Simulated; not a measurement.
From Poole-Frenkel bound J_PF back to temperature T: leakage through a gate insulator: direct, Fowler-Nordheim, trap-assisted and Poole-Frenkel currents. Computed by a small Python program. Command: `OMP_NUM_THREADS=1 python calculate.py 3021566 3021567 out.jsonl oxideleak inv`. One thread of a shared host (Intel(R) Xeon(R) Processor @ 2.30GHz), about 0.02 s of CPU time with the checks.

Electrons enter from the cathode Fermi level at x = 0; the conduction band of the insulator lies phi_b - e F x above it, F = V/t. WKB exponents use a parabolic band with mass m.

Inputs (values chosen for the exercise, with an insulator like Al2O3): thickness t = 3 nm; optical constant eps_opt = 3.12; voltage across the insulator V = 1.1 V; trap depth phi_t = 1.1 eV; trap density N_t = 5.7e+17 cm^-3; attempt rate nu_0 = 8e+13 1/s.

Constants: e = 1.602176634e-19 C; eps_0 = 8.8541878128e-12 F/m; k_B = 8.617333262e-05 eV/K.

Method. Poole-Frenkel emission over the lowered barrier of a charged trap: lowering sqrt(e F/(pi eps_opt eps_0)); J_PF = e N_t^(2/3) nu_0 exp(-(phi_t - lowering)/k_B T), one sheet of traps emitting with supply unlimited (an upper bound).

Problem. A run gave the result below. Find the temperature T, known to lie between 170 and 520 K.

Poole-Frenkel bound J_PF = 307.5478 A/cm^2

Solution.

Each step takes the trial c = (a f_b - b f_a)/(f_b - f_a), f being the result less the target and a, b, c the logarithms of the listed values; c replaces end b, the old b replaces a if the sign of f changed, and otherwise f_a is halved.

Scan of the range:
```
temperature T (K)  Poole-Frenkel bound J_PF (A/cm^2)
170                                      5.31574e-02
205                                      1.34552e+00
247                                      1.94050e+01
297                                      1.73898e+02
358                                      1.10139e+03
432                                      5.13488e+03
520                                      1.81097e+04
```

False position (Illinois rule, in the logarithm of the input) inside the bracket:
```
step    end a    end b    trial  Poole-Frenkel bound J_PF (A/cm^2)
1     297.000  358.000  305.103                            231.870
2     358.000  305.103  309.378                            268.246
3     358.000  309.378  313.474                            307.285
4     358.000  313.474  313.529                            307.839
5     313.474  313.529  313.500                            307.548
6     313.529  313.500  313.500                            307.548
```

Poole-Frenkel bound J_PF rises at every point of a 13-point scan of the range (every second point is shown), so one value fits; it is bracketed by 297 and 358. Answer: temperature T = 313.5 K.

Caution: the film is too thin for the Poole-Frenkel picture (the lowering is a large part of the whole drop, or the traps are further apart than the film is thick), so J_PF is only nominal.
